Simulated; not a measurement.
Worked calculation: Schottky barriers and band offsets from neutrality levels. Values are carried at full precision from step to step, so a last printed digit may differ when a step is redone from the rounded ones.

Pinning factor S = 1/(1 + 0.1 (eps - 1)^2); depth of the neutrality level below vacuum PhiN = chi + Eg - EN. Barrier for electrons phi_n = S (WM - PhiN) + (PhiN - chi), for holes phi_p = Eg - phi_n; effective work function PhiN + S (WM - PhiN).

Constants: e^2/(4 pi eps0) = 14.39964547 eV angstrom.

Values chosen for the exercise: Eg1 = 0.36 eV (gap of material 1, near InAs); chi1 = 4.86 eV (its electron affinity); eps1 = 12.56 (its optical dielectric constant); EN1 = 0.52 eV (its neutrality level above the valence top); WM = 5.17 eV (work function of a metal); Eg2 = 9.15 eV (gap of material 2, near SiO2); chi2 = 0.91 eV (its electron affinity); eps2 = 2.17 (its optical dielectric constant); EN2 = 4.5 eV (its neutrality level above the valence top); dl = 2.8 angstrom (width of the interface dipole layer); ei = 1.5 (its dielectric constant).

## Barrier of a metal contact

Compare with the Schottky-Mott value WM - chi (S = 1) and full pinning (S = 0).

S = 0.0696
PhiN = 4.700 eV
phi_n = -0.127 eV
phi_p = 0.487 eV
phi_n for S = 1 and S = 0 (eV): 0.310  -0.160

The barrier lies 7 % of the way from the pinned to the Schottky-Mott value. A negative barrier means an accumulated, ohmic contact.

## Band offsets of two materials

Offset of the conduction edges, dEc = Ec(2) - Ec(1) = (chi1 - PhiN1) - (chi2 - PhiN2) + S (PhiN1 - PhiN2), PhiN = chi + Eg - EN, S = 1/(1 + 0.1 (eps - 1)^2) of the material with the wider gap; dEv = Ev(1) - Ev(2) = Eg2 - Eg1 - dEc.

Compare with the affinity rule (S = 1) and aligned neutrality levels (S = 0).

PhiN1, PhiN2 (eV): 4.700  5.560

S = 0.8796
dEc = 4.054 eV
dEv = 4.736 eV
dEc for S = 1 and S = 0 (eV): 3.950  4.810

As a gate insulator on material 1, material 2 should offer 1 eV at each edge; it does at both (smaller barrier 4.05 eV, for electrons).

## The density of gap states that S implies

S and PhiN are those of material 1, from the metal contact. In the picture of a dipole layer, S = 1/(1 + 4 pi (e^2/4 pi eps0) D dl/ei) with D states per area and energy. The charge in the gap states is D (WM - PhiN) S electrons missing per area, and the dipole step is (1 - S)(WM - PhiN). 1 angstrom^-2 = 1e16 cm^-2.

D = 3.956e+14 1/(cm^2 eV)
electrons missing from the gap states (negative: in excess) = 1.29e+13 cm^-2
dipole step = 0.437 eV

A surface holds about 1e15 atoms per cm^2, so 1.3 % of an electron per atom makes this step.

## Checks

- Offset for S = 1 against the difference of the affinities (eV): both 3.950.

Run: a small program, `OMP_NUM_THREADS=1 python calculate.py 1851130 1851131 out.jsonl`; Intel(R) Xeon(R) Processor @ 2.30GHz, one thread, shared host; about 0.01 s of CPU time with all checks.
